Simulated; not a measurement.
Ellingham lines: oxide stability, oxygen pressures, gas ratios and reactions at interfaces: one step, computed by a small program.

dG = dH - T dS with constant dH and dS, pure solids at unit activity unless said otherwise, pressures in bar. The gas reaction is 2 CO + O2 -> 2 CO2. Melting, changes of phase, lower oxides and carbides, which would bend or add lines, are left out.

Question. Temperature at which the supplied gas reduces oxide 1; reduction by carbon. With r* the gas ratio in equilibrium with oxide 1 (a higher ratio reduces it), r* = ratio at T_r = (dH_gas - dH_1)/(dS_gas - dS_1 + 2 R ln ratio), given only if between 300 and 2500 K. Carbon reduces oxide 1 at 1 bar of CO above T_C = (dH_C - dH_1)/(dS_C - dS_1); log10 p(CO) at T = (dG_1 - dG_C)/(2 R T ln 10).

Inputs (values chosen for the exercise, modelled on HfO2 (oxide 1) and Ta2O5 (oxide 2)):
```
quantity                                     value       unit
dH of oxide 1                                -1143  kJ/mol O2
dS of oxide 1                                 -189  J/(mol K)
dH of the gas reaction                        -565  kJ/mol O2
dS of the gas reaction                        -174  J/(mol K)
temperature T                                 1375          K
gas ratio supplied, reducing over oxidising    1.2          -
dH of 2 C + O2 -> 2 CO                        -223  kJ/mol O2
dS of 2 C + O2 -> 2 CO                         175  J/(mol K)
```

Reactions per mole of O2: Hf + O2 -> oxide 1; 4/5 Ta + O2 -> oxide 2. Gas buffer: CO/CO2.

dG of oxide 1 = -883.125 kJ/mol O2

Constants: R = 8.314462618 J/(mol K).

Give: T_r; T_C; log10 p(CO).

Answer.

T_r: none between 300 and 2500 K

T_C = 2527 K

log10 p(CO) = -7.968

The CO line falls with T because the reaction makes gas, while oxide lines rise, so they cross. Pumping CO down to 1e-6 bar lowers T_C to 1550 K. Caution: T_C lies far above the range where constant dH and dS hold.
